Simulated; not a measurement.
Changing the generation rate G: carrier lifetime from Shockley-Read-Hall, radiative, Auger and surface recombination. Computed by a small Python program. Command: `OMP_NUM_THREADS=1 python calculate.py 3019456 3019457 out.jsonl lifetime sweep`. One thread of a shared host (Intel(R) Xeon(R) Processor @ 2.30GHz), about 0.03 s of CPU time with the checks.

Energies are counted from the top of the valence band. Boltzmann statistics, full ionisation, and equal excess densities of electrons and holes.

Inputs (values chosen for the exercise, with bands modelled on ZnSe): gap E_g = 2.66 eV; electron mass m_e = 0.148 m_0; valleys M_c = 1; hole mass m_h = 0.744 m_0; temperature T = 250 K; doping N = 4e+16 cm^-3; trap level E_t = 1.08 eV; trap density N_t = 2.7e+13 cm^-3; electron cross-section sigma_n = 5.7e-17 cm^2; hole cross-section sigma_p = 2.7e-16 cm^2; radiative coefficient B = 3e-10 cm^3/s; Auger coefficient C_n = 7.1e-31 cm^6/s; Auger coefficient C_p = 1.2e-31 cm^6/s; diffusion coefficient D = 2.1 cm^2/s; surface velocity S = 30 cm/s; thickness W = 150 micrometre.

Doping: n-type. Surface term: two equal surfaces.

Constants: m_0 = 9.1093837015e-31 kg; k_B = 1.380649e-23 J/K; h = 6.62607015e-34 J s; k_B = 8.617333262e-05 eV/K.

Method:
- N_c = 2 M_c (2 pi m_e k_B T/h^2)^(3/2) and N_v = 2 (2 pi m_h k_B T/h^2)^(3/2), masses in units of m_0.
- n_i = sqrt(N_c N_v) exp(-E_g/2 k_B T); majority density N/2 + sqrt(N^2/4 + n_i^2), minority density n_i^2 over it.
- v = sqrt(3 k_B T/m) with m_e or m_h; tau_n0 = 1/(sigma_n v_n N_t), tau_p0 = 1/(sigma_p v_p N_t); n1 = N_c exp(-(E_g - E_t)/k_B T), p1 = N_v exp(-E_t/k_B T).
- The slowest diffusion mode has x tan x = S W/(2 D) with 0 < x < pi/2 (bisection), and tau_s = W^2/(4 x^2 D). The common approximation is W/(2 S) + W^2/(pi^2 D).
- With n = n_0 + dn, p = p_0 + dn and U/dn = 1/tau: (n p - n_i^2)/dn = n_0 + p_0 + dn = s; 1/tau_SRH = s/[tau_p0 (n + n1) + tau_n0 (p + p1)]; 1/tau_rad = B s; 1/tau_Aug = (C_n n + C_p p) s; the rates add, with 1/tau_s.
- dn solves dn/tau_eff(dn) = G (60 bisections in ln dn between 1e-2 and 1e22 cm^-3); the splitting of the quasi-Fermi levels is k_B T ln(n p/n_i^2).

One run for each value; columns: (1) generation rate G (cm^-3 s^-1); (2) steady excess density (cm^-3); (3) lifetime in the steady state (s); (4) quasi-Fermi splitting under G (eV):
```
(1)             (2)        (3)    (4)
1.00e+16  8.268e+08  8.268e-08  2.084
1.00e+17  8.268e+09  8.268e-08  2.134
2.00e+18  1.654e+11  8.268e-08  2.198
2.00e+19  1.653e+12  8.267e-08  2.248
3.00e+20  2.479e+13  8.263e-08  2.306
4.00e+21  3.281e+14  8.202e-08  2.362
5.00e+22  3.783e+15  7.566e-08  2.417
6.00e+23  2.894e+16  4.823e-08  2.470
8.00e+24  1.444e+17  1.805e-08  2.526
1.00e+26  5.572e+17  5.572e-09  2.581
```

Describe and explain the trends.

Over the rows, steady excess density (cm^-3) rises from 8.27e8 to 5.57e17 (exponent d ln y / d ln x 1.00 between the first rows and 0.53 between the last); lifetime in the steady state (s) falls from 8.27e-8 to 5.57e-9; quasi-Fermi splitting under G (eV) rises from 2.08 to 2.58 (exponent d ln y / d ln x 0.010 between the first rows and 0.0084 between the last). At the low end the exponent of steady excess density is 1.00, close to 1: the lifetime is constant. At the high end the exponent of steady excess density is 0.53, close to 0.50: the exponent of a rate that goes as dn^2, such as radiative recombination at high injection. The local ideality factor, d(splitting)/d(k_B T ln G), stays at 1.00; once dn is well above the equilibrium minority density it is 1 at low injection with a constant lifetime or for radiative recombination, 2 for first-order recombination at high injection and 2/3 for Auger recombination at high injection.

Extremes, crossings and ranges named in words are read from the listed rows.
